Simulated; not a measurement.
Low-temperature mobility of a two-dimensional electron gas with static screening. From one set of inputs to another, one input at a time. Computed by a small Python program. Command: `OMP_NUM_THREADS=1 python calculate.py 3023699 3023700 out.jsonl twodeg ladder`. One thread of a shared host (Intel(R) Xeon(R) Processor @ 2.30GHz), about 0.05 s of CPU time with the checks.

One subband is filled, the gas is degenerate and scatters at the Fermi circle; one permittivity serves on both sides of the interface. All formulas are in SI units, masses times m_0. Piezoelectric and polar phonons are left out, and n_s is taken as set by a gate, independent of N_i.

The inputs printed are set A. Set A is modelled on a silicon inversion layer; the values taken over come from a set modelled on a ZnO heterojunction. Inputs not listed in the table keep their values of set A, so the rows need not describe a real material.

Inputs (values chosen for the exercise, modelled on a silicon inversion layer):
```
quantity                                        value    unit
in-plane mass m                                 0.184     m_0
mass across the layer m_z                       0.889     m_0
permittivity eps                                 11.6       -
valley degeneracy g_v                               2       -
sheet density n_s                             1.7e+12  1/cm^2
depletion charge N_d                          2.7e+10  1/cm^2
roughness height Delta                           0.62      nm
correlation length Lambda                          11      nm
remote charge density N_i                     2.3e+10  1/cm^2
distance d of the charges from the interface      1.9      nm
density rho                                      2329  kg/m^3
sound velocity v_l                               9160     m/s
deformation potential D_A                          13      eV
temperature T                                     4.2       K
```

Wave function: ideal sheet. Roughness spectrum: exponential.

Constants: m_0 = 9.1093837015e-31 kg; e = 1.602176634e-19 C; eps_0 = 8.8541878128e-12 F/m; hbar = 1.054571817e-34 J s; k_B = 1.380649e-23 J/K.

Method:
- k_F = sqrt(2 pi n_s/g_v); E_F = hbar^2 k_F^2/(2 m); q_TF = g_v m e^2/(2 pi eps eps_0 hbar^2); Fang-Howard parameter b = [12 m_z e^2 (N_d + 11 n_s/32)/(eps eps_0 hbar^2)]^(1/3), mean depth 3/b; effective field F = e (N_d + n_s/2)/(eps eps_0).
- Form factors of a sheet of zero thickness: G(q) = 1, P(q) = exp(-q d). Dielectric function eps(q) = 1 + q_TF G(q)/q, with q = 2 k_F sin(theta/2).
- Roughness: <|U|^2> = (e F)^2 S(q), S = pi Delta^2 Lambda^2/(1 + q^2 Lambda^2/2)^(3/2).
- 1/tau_t = (m/(pi hbar^3)) int_0^pi (1 - cos theta) <|U|^2>/eps(q)^2 dtheta; the quantum rate 1/tau_q drops the factor (1 - cos theta); 200 Gauss-Legendre points in s with theta = pi s^2, s from 0 to 1; mu = e tau_t/m.
- Remote charges: <|U|^2> = N_i [e^2 P(q)/(2 eps eps_0 q)]^2.
- Unscreened deformation potential in equipartition: 1/tau = m D_A^2 k_B T I/(rho v_l^2 hbar^3), I = int |psi|^4 dz = 3 b/16 for the Fang-Howard function (used for both wave-function options); mu = e tau/m. Bloch-Grueneisen temperature T_BG = 2 hbar v_l k_F/k_B.
- At the Fermi circle the rates add, so 1/mu is the sum; sheet resistance 1/(n_s e mu); mean free path hbar k_F mu/e; the quantum time adds the rates 1/tau_q, with the isotropic acoustic rate e/(m mu).

Each row keeps all changes above it:
```
input moved                            from       to  roughness mobility (cm^2/(V s))  Dingle ratio tau_t/tau_q  sheet resistance (ohm)
set A                                     -        -                            50768                     1.270                   106.4
temperature T (K)                       4.2       40                            50768                     1.124                   230.7
correlation length Lambda (nm)           11      1.7                            90599                     1.041                   198.9
in-plane mass m (m_0)                 0.184    0.293                            74275                     1.013                   424.9
mass across the layer m_z (m_0)       0.889    0.299                            74275                     1.017                   317.6
deformation potential D_A (eV)           13      7.4                            74275                     1.036                   152.0
remote charge density N_i (1/cm^2)  2.3e+10  6.1e+11                            74275                     1.689                   742.6
permittivity eps                       11.6     8.44                            67288                     1.631                   811.9
```

Where does the difference come from?

Roughness mobility goes from 50800 to 67300, a factor 1.33 in all. The largest single move comes from correlation length Lambda (a factor 1.78), and in-plane mass m works against it (a factor 0.820). Dingle ratio tau_t/tau_q goes from 1.27 to 1.63, a factor 1.28 in all. The largest single move comes from remote charge density N_i (a factor 1.63), and temperature T works against it (a factor 0.885). Sheet resistance goes from 106 to 812, a factor 7.63 in all. The largest single move comes from remote charge density N_i (a factor 4.89), and deformation potential D_A works against it (a factor 0.478). The single moves hold for this order of the switches; the total does not depend on the order.

Caution (rows set A): T is below the Bloch-Grueneisen temperature T_BG, so equipartition fails: the acoustic mobility is only a lower bound and the acoustic share of 1/mu is overstated. Caution (rows temperature T, correlation length Lambda, in-plane mass m, mass across the layer m_z, deformation potential D_A, remote charge density N_i, permittivity eps): k_B T exceeds a quarter of E_F, so scattering at the Fermi circle alone and zero-temperature screening are rough. Caution (rows temperature T, correlation length Lambda, in-plane mass m, mass across the layer m_z, deformation potential D_A, remote charge density N_i, permittivity eps): T is not well above T_BG, where phonon scattering freezes out faster than equipartition says; the acoustic mobility is a lower bound.

Extremes, crossings and ranges named in words are read from the listed rows.
